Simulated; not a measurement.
## Image-sensor pixel with a pinned photodiode, signal and noise: effect of the temperature

A buried n layer between a heavily doped p+ surface layer and a p layer is emptied into a floating diffusion, read through a source follower with correlated double sampling (reset noise cancelled). One-dimensional abrupt junctions; no blooming, lag or crosstalk.

Nc and Nv are given at 293 K and scale as (T/293 K)^1.5; all else is fixed. With k = 1 + Nn/Np, the two depletion regions meet at depth x = a sqrt(k)/(1 + sqrt(k)) from the p+ side; pinning voltage Vp = q Nn x^2/(2 eps0 eps_r) - Vb. Electrons in the diode at zero bias: Nn A [a - x0 (1 + 1/sqrt(k))], x0 = sqrt(2 eps0 eps_r Vb/(q Nn)). Floating-diffusion limit Cf dV/q; full well FW is the smaller of the two; conversion gain CG = q As/Cf; read noise in electrons vn/CG. QE = (1 - Rf)[exp(-al x1) - exp(-al x2)]. ni = sqrt(Nc Nv) exp(-Eg/(2 Vt)), Eg in volts; dark rates ni Wd A/tg (generation) and Jd ni^2 A (diffusion). Signal S = QE Ph; variance = S + dark rate x ti + (vn/CG)^2 + (pr S)^2; SNR = 20 log10(S/noise); dynamic range 20 log10(FW/noise at S = 0).

Inputs (values chosen for the exercise); material values close to those of silicon: band gap Eg = 1.14 eV; relative permittivity of the semiconductor eps_r = 11.7; conduction-band density of states at the reference temperature Nc = 2.73e19 cm^-3; valence-band density of states at the reference temperature Nv = 2.55e19 cm^-3; photodiode area A = 0.46 um^2; doping of the buried n layer Nn = 5.4e16 cm^-3; thickness of that layer a = 350 nm; doping of the p layer below Np = 7.9e15 cm^-3; built-in voltage Vb = 0.8 V; floating-diffusion capacitance Cf = 0.64 fF; usable swing of the floating diffusion dV = 0.6 V; source-follower gain As = 0.86; read noise at the output vn = 180 uV; absorption coefficient (light near 500 nm) al = 1.06 1/um; optical loss before the silicon Rf = 0.16; dead layer x1 = 0.06 um; depth of collection x2 = 2 um; generation lifetime tg = 0.015 s; depleted depth Wd = 1.7 um; diffusion dark flux per ni^2 Jd = 9.3e6 x 1e-20 cm^4/s; gain non-uniformity pr = 0.6 %; exposure ti = 5 ms; photons on the photodiode per exposure Ph = 26.

Constants: q = 1.602176634e-19 C, kB = 1.380649e-23 J/K, Vt = kB T/q, eps0 = 8.8541878128e-14 F/cm where lengths are in cm. Results are converted to the units shown.

The same in every row: Vp (V) = 1.977; FW (electrons) = 2397; read noise (electrons) = 0.8361; QE = 0.6874.

Effect of the temperature:

| T (K) | dark rate (electrons/s) | SNR (dB) | dynamic range (dB) |
|---|---|---|---|
| 253 | 0.004884 | 12.35 | 69.15 |
| 268 | 0.02307 | 12.35 | 69.15 |
| 283 | 0.09361 | 12.35 | 69.14 |
| 298 | 0.3398 | 12.35 | 69.14 |
| 313 | 1.168 | 12.35 | 69.11 |
| 328 | 4.116 | 12.35 | 69.02 |
| 343 | 15.84 | 12.33 | 68.68 |
| 358 | 66.16 | 12.28 | 67.46 |

As T goes from 253 to 358 K, the SNR falls from 12.4 to 12.3 dB and the dynamic range falls from 69.1 to 67.5 dB. The dark rate rises from 0.00488 to 66.2 electrons/s; it doubles every 6.7 K between the first two rows and every 7.3 K between the last two.

Numbers from a small program (`OMP_NUM_THREADS=1 python calculate.py 2630057 2630058 out.jsonl`; about 0.01 s on one thread of a shared Intel Xeon 2.30GHz).
